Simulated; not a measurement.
Ellingham lines: oxide stability, oxygen pressures, gas ratios and reactions at interfaces. From log10 p(CO) back to temperature T. Computed by a small Python program. Command: `OMP_NUM_THREADS=1 python calculate.py 3004427 3004428 out.jsonl elling inv`. One thread of a shared host (Intel(R) Xeon(R) Processor @ 2.30GHz), about 0.01 s of CPU time with the checks.

dG = dH - T dS with constant dH and dS, pure solids at unit activity unless said otherwise, pressures in bar. The gas reaction is 2 CO + O2 -> 2 CO2. Melting, changes of phase, lower oxides and carbides, which would bend or add lines, are left out.

Inputs (values chosen for the exercise, modelled on Cu2O (oxide 1) and SiO2 (oxide 2)): dH of oxide 1 = -337.5 kJ/mol O2; dS of oxide 1 = -145 J/(mol K); dH of oxide 2 = -913.4 kJ/mol O2; dS of oxide 2 = -178 J/(mol K); dH of the gas reaction = -565 kJ/mol O2; dS of the gas reaction = -174 J/(mol K); gas ratio supplied, reducing over oxidising = 3.5; dH of 2 C + O2 -> 2 CO = -223 kJ/mol O2; dS of 2 C + O2 -> 2 CO = 175 J/(mol K).

Reactions per mole of O2: 4 Cu + O2 -> oxide 1; Si + O2 -> oxide 2. Gas buffer: CO/CO2.

Constants: R = 8.314462618 J/(mol K).

Method. dG = dH - T dS; metal and oxide coexist at log10 p(O2) = dG/(R T ln 10). With r* the gas ratio in equilibrium with oxide 1 (a higher ratio reduces it), r* = ratio at T_r = (dH_gas - dH_1)/(dS_gas - dS_1 + 2 R ln ratio), given only if between 300 and 2500 K. Carbon reduces oxide 1 at 1 bar of CO above T_C = (dH_C - dH_1)/(dS_C - dS_1); log10 p(CO) at T = (dG_1 - dG_C)/(2 R T ln 10).

Task: A run gave the result below. Find the temperature T, known to lie between 480 and 1300 K.

log10 p(CO) = 3.731896

Result:

Each step takes the trial c = (a f_b - b f_a)/(f_b - f_a), f being the result less the target and a, b, c the logarithms of the listed values; c replaces end b, the old b replaces a if the sign of f changed, and otherwise f_a is halved.

Scan of the range:
```
temperature T (K)  log10 p(CO)
480                    2.12743
567                    3.08335
669                    3.88746
790                    4.57209
933                    5.15226
1100                   5.63886
1300                   6.05709
```

False position (Illinois rule, in the logarithm of the input) inside the bracket:
```
step    end a    end b    trial  log10 p(CO)
1     567.000  669.000  647.929      3.74209
2     567.000  647.929  645.298      3.72328
3     647.929  645.298  646.501      3.73191
4     645.298  646.501  646.500      3.73190
5     645.298  646.500  646.500      3.73190
6     646.500  646.500  646.500      3.73190
```

log10 p(CO) rises at every point of a 13-point scan of the range (every second point is shown), so one value fits; it is bracketed by 567 and 669. Answer: temperature T = 646.5 K.
